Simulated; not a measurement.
Charge neutrality of a doped semiconductor with incomplete ionisation. Inputs raised by 10 %, one at a time. Computed by a small Python program. Command: `OMP_NUM_THREADS=1 python calculate.py 3001993 3001994 out.jsonl dopant sens`. One thread of a shared host (Intel(R) Xeon(R) Processor @ 2.30GHz), about 0.09 s of CPU time with the checks.

Energies are counted from the top of the valence band; E_D is measured down from the conduction band and E_A up from the valence band.

Inputs (values chosen for the exercise, modelled on InP): gap at 0 K E_g0 = 1.45 eV; Varshni alpha = 0.000368 eV/K; Varshni beta = 166 K; electron mass m_e = 0.079 m_0; valleys M_c = 1; hole mass m_h = 0.623 m_0; acceptor density N_A = 3.8e+17 cm^-3; acceptor depth E_A = 0.0385 eV; acceptor degeneracy g_A = 4; temperature T = 150 K; iteration cap = 60.

Doping: p-type. Statistics of the bands: Fermi-Dirac. Solver: Newton steps on the logarithm. Start of Newton steps: 0.25 eV inside the majority band.

Constants: m_0 = 9.1093837015e-31 kg; k_B = 1.380649e-23 J/K; h = 6.62607015e-34 J s; k_B = 8.617333262e-05 eV/K.

Method:
- E_g = E_g0 - alpha T^2/(T + beta).
- N_c = 2 M_c (2 pi m_e k_B T/h^2)^(3/2) and N_v = 2 (2 pi m_h k_B T/h^2)^(3/2), masses in units of m_0.
- n_i = sqrt(N_c N_v) exp(-E_g/(2 k_B T)); E_i = E_g/2 + (k_B T/2) ln(N_v/N_c).
- n = N_c F_1/2((E_F - E_g)/k_B T), p = N_v F_1/2(-E_F/k_B T).
- F_1/2(eta) = (2/sqrt(pi)) int_0^infinity sqrt(x)/(1 + exp(x - eta)) dx, by the trapezoid rule in t = sqrt(x) with step 0.02 up to t = 12 (for eta < -12 by exp(eta) - exp(2 eta)/2^(3/2)).
- N_A- = N_A/(1 + g_A exp((E_A - E_F)/k_B T)).
- Neutrality: p + N_D+ = n + N_A-; the log ratio is ln[(p + N_D+)/(n + N_A-)].
- Newton steps from the start named, with the slope from a central difference of 1e-6 eV; the function is the log ratio y = ln[(p + N_D+)/(n + N_A-)]; the bracket -0.3 to E_g + 0.3 eV is narrowed by the sign of y at each step, and a step that would leave it is replaced by its midpoint; stop when |log ratio| < 1e-9.

Runs; columns: (1) input moved; (2) from; (3) to; (4) majority density p (cm^-3); (5) ionised share of the acceptors; (6) minority density n (cm^-3); (7) intrinsic density n_i (cm^-3):
```
(1)                               (2)       (3)         (4)      (5)         (6)         (7)
base run                            -         -  1.1961e+17  0.31477  1.0345e-29  1.1178e-06
acceptor density N_A (cm^-3)  3.8e+17  4.18e+17  1.2652e+17  0.30268  9.7753e-30  1.1178e-06
acceptor depth E_A (eV)        0.0385   0.04235  1.0582e+17  0.27847  1.1707e-29  1.1178e-06
electron mass m_e (m_0)         0.079    0.0869  1.1961e+17  0.31477  1.1935e-29  1.2006e-06
hole mass m_h (m_0)             0.623    0.6853  1.2675e+17  0.33356  1.1272e-29  1.2006e-06
temperature T (K)                 150       165  1.4094e+17  0.37089  3.4725e-25  2.2232e-04
gap at 0 K E_g0 (eV)             1.45     1.595  1.1961e+17  0.31477  1.3898e-34  4.0971e-09
```

Exponents ln(y'/y) / ln(x'/x):
```
input                 majority density p  ionised share of the acceptors  minority density n  intrinsic density n_i
acceptor density N_A               0.589                          -0.411              -0.595                  0.000
acceptor depth E_A                -1.286                          -1.286               1.298                  0.000
electron mass m_e                  0.000                           0.000               1.500                  0.750
hole mass m_h                      0.608                           0.608               0.900                  0.750
temperature T                      1.721                           1.721             109.340                 55.532
gap at 0 K E_g0                    0.000                           0.000            -117.697                -58.848
```

Among the inputs moved here: majority density p answers most in size to temperature T (exponent +1.721), next to acceptor depth E_A (-1.286); its exponent is below 0.0005 for electron mass m_e, gap at 0 K E_g0. Ionised share of the acceptors answers most in size to temperature T (exponent +1.721), next to acceptor depth E_A (-1.286); its exponent is below 0.0005 for electron mass m_e, gap at 0 K E_g0. Minority density n answers most in size to gap at 0 K E_g0 (exponent -117.697), next to temperature T (+109.340). Intrinsic density n_i answers most in size to gap at 0 K E_g0 (exponent -58.848), next to temperature T (+55.532); its exponent is below 0.0005 for acceptor density N_A, acceptor depth E_A. Its exponent +0.750 in electron mass m_e: n_i goes as (m_e m_h)^(3/4). Its exponent +0.750 in hole mass m_h: n_i goes as (m_e m_h)^(3/4).
